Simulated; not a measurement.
Inside a calculation. Model: interface traps by the conductance method, one level.

Numbers from a small program (`OMP_NUM_THREADS=1 python calculate.py 2030149 2030150 out.jsonl`; about 0.01 s on one thread of a shared Intel Xeon 2.30GHz). Printed values are rounded.

MOS capacitor on an n-type substrate; psi is the band bending, negative in depletion; only majority carriers are counted. The traps exchange electrons with the conduction band; their admittance lies in parallel with Cd, and that pair in series with Cox and Rs. w = 2 pi f.

Parameters, values chosen for the exercise; band and dielectric values close to those of silicon:
```
symbol,value,unit,meaning
T,250,K,temperature
eps_r,11.5,,relative permittivity
Nd,1.6e16,cm^-3,donor density
EOT,3.8,nm,equivalent oxide thickness
ps,-0.263,V,band bending psi
sn,8.6e-16,cm^2,capture cross-section for electrons
vth,2.2e7,cm/s,thermal velocity
Nt,2.4e11,cm^-2,density of the level
Rs,0.0021,ohm cm^2,series resistance times area
ft,0.66,,occupation of the level at this bias
f,290,Hz,signal frequency
```

Constants: q = 1.602176634e-19 C, kB = 1.380649e-23 J/K, Vt = kB T/q, eps0 = 8.8541878128e-14 F/cm where lengths are in cm. Results are converted to the units shown.

## Capacitances and time constant

Cox = 3.9 eps0/EOT, LD = sqrt(eps0 eps_r Vt/(q Nd)), u = psi/Vt, Cd = (eps0 eps_r/(sqrt(2) LD)) |exp(u) - 1|/sqrt(exp(u) - u - 1); ns = Nd exp(u); tau = ft/(sn vth ns), Cit = q Nt ft (1 - ft)/Vt.

Cox = 908.719 nF/cm^2
Cd = 73.5193 nF/cm^2
ns = 7.98497e10 cm^-3
tau = 4.36867e-4 s
Cit = 400.527 nF/cm^2

## Parallel conductance and capacitance

With x = w tau: Gp/w = Cit x/(1 + x^2), Cp = Cd + Cit/(1 + x^2).

x = 0.796026
Gp/w = 195.163 nF/cm^2
Cp = 318.691 nF/cm^2

The peak of Gp/w lies at x = 1 with the height 0.5 Cit; this frequency gives 0.487 Cit.

## What the bridge reads

Z = Rs + 1/(i w Cox) + 1/(Gp + i w Cp); the bridge reads 1/Z = Gm + i w Cm.

Cm = 252.534 nF/cm^2
Gm/w = 104.336 nF/cm^2

## Extraction from the readings

Ignoring Rs: Gp/w = w Cox^2 Gm/[Gm^2 + w^2 (Cox - Cm)^2].

extracted Gp/w = 195.163 nF/cm^2

The uncorrected series resistance makes this within 0.01 % of the true Gp/w.
